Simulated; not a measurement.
Diffusion-limited precipitation (Ham) of oxygen in silicon, with curvature and internal gettering: one step, computed by a small program. Command: `OMP_NUM_THREADS=1 python calculate.py 3028160 3028161 out.jsonl oxyprecip walk`. One thread of a shared host (Intel(R) Xeon(R) Processor @ 2.30GHz), about 0.02 s of CPU time with the checks.

N equal spheres grow from a supersaturated solution; each draws the steady flux of an isolated sphere, and the matrix concentration C falls as they grow.

Task: Growth for the time t. dr/dt = D (C - C* exp(l/r))/(C_p r), C = C0 - (4 pi/3) N C_p (r^3 - r0^3), integrated adaptively (tolerance 1e-10); oxygen precipitated = C0 - C, its share of the excess = (C0 - C)/(C0 - C*).

Inputs (values chosen for the exercise, modelled on interstitial oxygen and iron in Czochralski silicon):
```
quantity,value,unit
oxygen concentration C0,8.6e+17,1/cm^3
oxygen density in the precipitate C_p,4.6e+22,1/cm^3
precipitate density N,1.3e+10,1/cm^3
starting radius r0,1.6,nm
temperature T,1150,C
time t,8.5,h
```

solubility C* = 4.494292e+17 1/cm^3

diffusivity D = 1.786717e-10 cm^2/s

supersaturation S = 1.913538

capillary length l = 0.5974506 nm

Give: radius r; oxygen precipitated; share of the excess precipitated.

Result:

radius r = 54.202 nm

oxygen precipitated = 3.9886e+17 1/cm^3

share of the excess precipitated = 0.97147
